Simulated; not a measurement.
# Changing the depletion charge N_d

Model: low-temperature mobility of a two-dimensional electron gas with static screening. Computed by a small Python program. Command: `OMP_NUM_THREADS=1 python calculate.py 3021789 3021790 out.jsonl twodeg sweep`. One thread of a shared host (Intel(R) Xeon(R) Processor @ 2.30GHz), about 0.06 s of CPU time with the checks.

One subband is filled, the gas is degenerate and scatters at the Fermi circle; one permittivity serves on both sides of the interface. All formulas are in SI units, masses times m_0. Piezoelectric and polar phonons are left out, and n_s is taken as set by a gate, independent of N_i.

Inputs (values chosen for the exercise, modelled on a ZnO heterojunction):
```
quantity                                        value    unit
in-plane mass m                                 0.304     m_0
mass across the layer m_z                       0.298     m_0
permittivity eps                                 8.35       -
valley degeneracy g_v                               1       -
sheet density n_s                             1.9e+12  1/cm^2
roughness height Delta                           0.63      nm
correlation length Lambda                         1.5      nm
remote charge density N_i                     1.1e+12  1/cm^2
distance d of the charges from the interface       12      nm
density rho                                      5610  kg/m^3
sound velocity v_l                               6570     m/s
deformation potential D_A                         7.7      eV
temperature T                                      40       K
```

Wave function: Fang-Howard. Roughness spectrum: Gaussian.

Constants: m_0 = 9.1093837015e-31 kg; e = 1.602176634e-19 C; eps_0 = 8.8541878128e-12 F/m; hbar = 1.054571817e-34 J s; k_B = 1.380649e-23 J/K.

Method:
- k_F = sqrt(2 pi n_s/g_v); E_F = hbar^2 k_F^2/(2 m); q_TF = g_v m e^2/(2 pi eps eps_0 hbar^2); Fang-Howard parameter b = [12 m_z e^2 (N_d + 11 n_s/32)/(eps eps_0 hbar^2)]^(1/3), mean depth 3/b; effective field F = e (N_d + n_s/2)/(eps eps_0).
- Form factors with u = q/b: screening G(q) = [1 + 9u/8 + 3u^2/8]/(1 + u)^3, remote charge P(q) = exp(-q d)/(1 + u)^3. Dielectric function eps(q) = 1 + q_TF G(q)/q, with q = 2 k_F sin(theta/2).
- Roughness: <|U|^2> = (e F)^2 S(q), S = pi Delta^2 Lambda^2 exp(-q^2 Lambda^2/4).
- 1/tau_t = (m/(pi hbar^3)) int_0^pi (1 - cos theta) <|U|^2>/eps(q)^2 dtheta; the quantum rate 1/tau_q drops the factor (1 - cos theta); 200 Gauss-Legendre points in s with theta = pi s^2, s from 0 to 1; mu = e tau_t/m.
- Remote charges: <|U|^2> = N_i [e^2 P(q)/(2 eps eps_0 q)]^2.
- Unscreened deformation potential in equipartition: 1/tau = m D_A^2 k_B T I/(rho v_l^2 hbar^3), I = int |psi|^4 dz = 3 b/16 for the Fang-Howard function (used for both wave-function options); mu = e tau/m. Bloch-Grueneisen temperature T_BG = 2 hbar v_l k_F/k_B.
- At the Fermi circle the rates add, so 1/mu is the sum; sheet resistance 1/(n_s e mu); mean free path hbar k_F mu/e; the quantum time adds the rates 1/tau_q, with the isotropic acoustic rate e/(m mu).

One run for each value; columns: (1) depletion charge N_d (1/cm^2); (2) roughness mobility (cm^2/(V s)); (3) mean depth (nm); (4) acoustic mobility (cm^2/(V s)); (5) effective field F (MV/cm); (6) mobility mu (cm^2/(V s)); (7) remote-charge mobility (cm^2/(V s)):
```
(1)          (2)     (3)    (4)      (5)     (6)         (7)
1.00e+10  3771.8  3.4210  42933  0.20804  3437.6  4.0253e+05
2.30e+10  3686.2  3.3989  42656  0.21086  3364.6  4.0176e+05
5.10e+10  3511.6  3.3532  42083  0.21692  3215.1  4.0016e+05
1.20e+11  3131.8  3.2504  40792  0.23188  2887.3  3.9657e+05
2.60e+11  2532.0  3.0749  38590  0.26222  2361.7  3.9048e+05
5.90e+11  1661.3  2.7744  34819  0.33373  1579.0  3.8014e+05
1.30e+12   848.6  2.3866  29951  0.48759   823.4  3.6697e+05
3.00e+12   308.4  1.9370  24309  0.85600   304.2  3.5194e+05
```

Describe and explain the trends.

Over the rows, roughness mobility (cm^2/(V s)) falls from 3770 to 308 (exponent d ln y / d ln x -0.028 between the first rows and -1.2 between the last); mean depth (nm) falls from 3.42 to 1.94 (exponent d ln y / d ln x -0.0078 between the first rows and -0.25 between the last); acoustic mobility (cm^2/(V s)) falls from 42900 to 24300 (exponent d ln y / d ln x -0.0078 between the first rows and -0.25 between the last). Depletion charge adds to the field in full, the gas itself by half; it thins the layer, which raises int |psi|^4 dz and with it the phonon rate.

Caution (all rows): T is not well above T_BG, where phonon scattering freezes out faster than equipartition says; the acoustic mobility is a lower bound. Caution (rows 3.00e12): k_F l is below 5, so the Boltzmann picture is near its limit and localisation corrections matter.
